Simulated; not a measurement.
MOS capacitor with interface traps: C-V stretch-out, conductance peak and subthreshold swing. From one set of inputs to another, one input at a time. Computed by a small Python program. Command: `OMP_NUM_THREADS=1 python calculate.py 3016196 3016197 out.jsonl mostraps ladder`. One thread of a shared host (Intel(R) Xeon(R) Processor @ 2.30GHz), about 0.02 s of CPU time with the checks.

Energies at the interface are counted from the valence band. psi > 0 means bending towards depletion, so the surface potential is -psi. Boltzmann statistics, full ionisation, no quantum confinement. Traps are neutral when filled up to E_n, with a sharp (zero-temperature) occupation.

The inputs printed are set A. Set A is modelled on beta-Ga2O3, with an insulator like SiO2; the values taken over come from a set modelled on GaAs, with an insulator like HfO2. Inputs not listed in the table keep their values of set A, so the rows need not describe a real material.

Inputs (values chosen for the exercise, modelled on beta-Ga2O3, with an insulator like SiO2): gap E_g = 4.86 eV; electron mass m_e = 0.272 m_0; valleys M_c = 1; hole mass m_h = 2.93 m_0; dielectric constant eps_s = 10.3; doping N = 5.4e+15 cm^-3; insulator constant eps_ox = 3.85; insulator thickness t_ox = 3.7 nm; work-function difference phi_ms = 0.77 V; fixed charge N_f = 3.8e+11 cm^-2; trap density D_0 = 6e+10 cm^-2 eV^-1; neutrality level E_n = 1.76 eV; capture cross-section sigma = 1e-14 cm^2; band bending towards depletion psi = 0.49 V; temperature T = 300 K; edge density D_1 = 9.8e+11 cm^-2 eV^-1; tail width w = 0.14 eV.

Substrate: n-type. Trap spectrum: U-shaped.

Constants: m_0 = 9.1093837015e-31 kg; k_B = 1.380649e-23 J/K; h = 6.62607015e-34 J s; k_B = 8.617333262e-05 eV/K; eps_0 = 8.8541878128e-12 F/m; e = 1.602176634e-19 C.

Method:
- N_c = 2 M_c (2 pi m_e k_B T/h^2)^(3/2) and N_v = 2 (2 pi m_h k_B T/h^2)^(3/2), masses in units of m_0.
- n_i = sqrt(N_c N_v) exp(-E_g/2 k_B T); E_F = E_g - k_B T ln(N_c/N); phi_B = (k_B T/e) ln(N/n_i); L_D = sqrt(eps_s eps_0 k_B T/(e^2 N)); C_ox = eps_ox eps_0/t_ox.
- With u = psi/k_B T and r = (n_i/N)^2: F = sqrt(exp(-u) + u - 1 + r (exp(u) - u - 1)); Q_s = +sign(u) sqrt(2) eps_s eps_0 (k_B T/e) F/L_D; C_s = (eps_s eps_0/(sqrt(2) L_D)) |1 - exp(-u) + r (exp(u) - 1)|/F; at high frequency, below strong inversion, the terms in r are dropped.
- D(E) = D_0 + D_1 [exp(-E/w) + exp(-(E_g - E)/w)].
- E_F at the interface is E_s = E_F - psi; Q_it = -e int from E_n to E_s of D(E) dE; C_it = e D(E_s) (per volt); V_G = phi_ms - psi - (Q_s + Q_it + e N_f)/C_ox.
- C_LF = [1/C_ox + 1/(C_s + C_it)]^-1; C_HF = [1/C_ox + 1/C_s(HF)]^-1; high-low estimate D = [(1/C_LF - 1/C_ox)^-1 - (1/C_HF - 1/C_ox)^-1]/e; stretch-out |dV_G/d psi| = 1 + (C_s + C_it)/C_ox; swing factor at this bending (the subthreshold swing when psi lies between phi_B and 2 phi_B) S = ln(10) (k_B T/e)(1 + (C_s(HF) + C_it)/C_ox).
- v = sqrt(3 k_B T/m) with the majority mass; surface density n_s = N exp(-psi/k_B T); tau = 1/(sigma v n_s); for a continuum of levels G_p/omega = C_it ln(1 + omega^2 tau^2)/(2 omega tau), which peaks at omega tau = 1.98, the frequency 1.98/(2 pi tau); potential fluctuations are left out.

Each row keeps all changes above it:
```
input moved                                from       to  C_LF (microF/cm^2)  C_HF (microF/cm^2)  peak of G_p/omega (microF/cm^2)
set A                                         -        -              0.0385             0.02826                           0.0044
doping N (cm^-3)                        5.4e+15  3.9e+16              0.0820             0.07221                           0.0047
insulator thickness t_ox (nm)               3.7      5.8              0.0781             0.06913                           0.0047
band bending towards depletion psi (V)     0.49     0.56              0.0734             0.06496                           0.0044
capture cross-section sigma (cm^2)        1e-14    4e-17              0.0734             0.06496                           0.0044
trap density D_0 (cm^-2 eV^-1)            6e+10  2.3e+12              0.2525             0.06496                           0.1488
fixed charge N_f (cm^-2)                3.8e+11  1.7e+11              0.2525             0.06496                           0.1488
insulator constant eps_ox                  3.85     20.2              0.3872             0.07135                           0.1488
```

C_LF goes from 0.0385 to 0.387, a factor 10.1 in all. The largest single move comes from trap density D_0 (a factor 3.44). C_HF goes from 0.0283 to 0.0713, a factor 2.52 in all. The largest single move comes from doping N (a factor 2.56). Peak of G_p/omega goes from 0.00444 to 0.149, a factor 33.5 in all. The largest single move comes from trap density D_0 (a factor 34.0). The single moves hold for this order of the switches; the total does not depend on the order.

Caution (all rows): traps deeper than about 24 k_B T and minority carriers reach equilibrium slowly or not at all, so the charges here are limits for very slow sweeps.

Extremes, crossings and ranges named in words are read from the listed rows.
